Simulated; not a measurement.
Worked calculation: photoconductance decay in a wafer: bulk and surface recombination modes, and iron detection by pair splitting. Computed by a small Python program that keeps every step. Command: `OMP_NUM_THREADS=1 python calculate.py 3113284 3113285 out.jsonl pcd walk`. One thread of a shared host (Intel(R) Xeon(R) Processor @ 2.30GHz), about 0.01 s of CPU time with the checks. Intermediate numbers are printed to about 6 digits and carried at full precision; extremes and crossings named in words are read from the listed rows.

Both faces of the wafer have the same S; injection is low and all coefficients are constant. x runs from -W/2 to W/2.

Inputs (values chosen for the exercise, modelled on p-type silicon):
```
quantity                                   value         unit
thickness W                                  150   micrometre
diffusivity D                                 33       cm^2/s
bulk lifetime tau_b without iron            2100  microsecond
surface recombination velocity S            1800         cm/s
absorption coefficient alpha                  26         1/cm
iron density [Fe]                        4.5e+10       1/cm^3
electron cross section of Fe_i           5.5e-15         cm^2
effective electron cross section of FeB  3.7e-16         cm^2
thermal velocity v_th                    1.1e+07         cm/s
boron density N_A                        1.1e+16       1/cm^3
storage temperature T                        310            K
```

Constants: k_B = 8.617333262e-05 eV/K.

## Newton steps for the first mode

h = S W/(2 D). Solve f(b) = b sin b - h cos b = 0 from b = (pi/2) sqrt(h/(h + pi^2/4)), with f'(b) = (1 + h) sin b + b cos b; four steps.

h = 0.409091

Steps:
```
step         b  residual f(b)
0     0.592377   -8.64370e-03
1     0.599139    3.80130e-05
2     0.599110    7.17730e-10
3     0.599110              0
4     0.599110              0
```

## Decay rates of the even modes

Even modes cos(a x) obey b tan b = S W/(2 D) with b = a W/2, odd modes sin(a x) obey -b cot b = S W/(2 D); each decays at the rate 1/tau_b + D a^2.

The first four even modes: b, surface rate and decay time:
```
n      b_n  surface rate D a^2 (1/s)  decay time (microsecond)
0  0.59911               2.10574e+05                   4.73821
1  3.26619               6.25857e+06                   0.15977
2  6.34754               2.36376e+07                   0.04230
3  9.46796               5.25901e+07                   0.01901
```

## Effective lifetime

tau_eff is the decay time of the first mode. The surface time is 1/(D a^2) of that mode; shortcuts for it are W/(2 S), W^2/(pi^2 D) and their sum, whose error is sum/surface time - 1.

tau_eff = 4.73821 microsecond

surface time = 4.74893 microsecond

W/(2 S) = 4.16667 microsecond

W^2/(pi^2 D) = 0.690826 microsecond

error of the sum = 2.28613 %

tau_eff/tau_b = 0.00225629

The surfaces are slow against diffusion, so W/(2 S) is the larger part. tau_eff is only 0.0023 of tau_b, so it understates the bulk lifetime.

## Weights of the modes

Light from one face makes n(x, 0) proportional to exp(-alpha (x + W/2)). Only even modes carry the thickness average: weight c_n = [sin b/b] int n cos(a x) dx / (int cos^2(a x) dx x mean n), with int exp(-alpha (x + W/2)) cos(a x) dx = [alpha cos b (1 - E) + a sin b (1 + E)]/(alpha^2 + a^2), E = exp(-alpha W), and int cos^2 = W/2 + sin(2 b)/(2 a).

weights c_0 to c_5: 0.996628  0.003074  0.000225  0.000046  0.000015  0.000006

## The decay curve

Mean density = sum_n c_n exp(-t/tau_n) over 60 modes; the local decay time is -1/(d ln n/dt).

Decay:
```
t / (W^2/(pi^2 D))  t (microsecond)  mean density/start  local decay time (microsecond)
0.02                        0.01382            0.996734                         4.27961
0.05                        0.03454            0.991972                         4.36785
0.10                        0.06908            0.984242                         4.45596
0.20                        0.13817            0.969289                         4.55920
0.50                        0.34541            0.926913                         4.68691
1.00                        0.69083            0.861457                         4.73180
2.00                        1.38165            0.744550                         4.73811
```

The local decay time goes from 4.28 to 4.74 microsecond against tau_eff = 4.74.

## Iron from pair splitting

Low-injection rates add: 1/tau = 1/tau_eff + v_th sigma [Fe], with sigma of FeB before and of Fe_i after the pairs are split; [Fe] = C (1/tau_after - 1/tau_before), C = 1/(v_th (sigma_i - sigma_FeB)); a 1 % change needs about [Fe] = 0.01 C/tau_eff. The value for FeB is an effective one that includes re-emission from its level.

lifetime with pairs = 4.73410 microsecond

lifetime after splitting = 4.67787 microsecond

factor C = 1.77211e+13 microsecond/cm^3

drop of the lifetime = 1.18787 %

[Fe] for a 1 % change at this tau_eff = 3.74003e+10 1/cm^3

The other recombination paths cancel in the difference of rates, but they set how large the change is: 1.2 % asks for a careful measurement.

## Pairs form again

Association time tau_a = 5.7e5 (T/N_A) exp(0.66 eV/(k_B T)) s with T in K and N_A in 1/cm^3 (an empirical form); the unpaired share is exp(-t/tau_a).

tau_a = 14.3729 min

time until 5 % have paired = 44.2339 s

time until 99 % have paired = 1.10316 h

Checks made by the program: Newton steps against bracketing (relative difference below 1e-10); sum of 400 weights (relative difference below 1e-10).
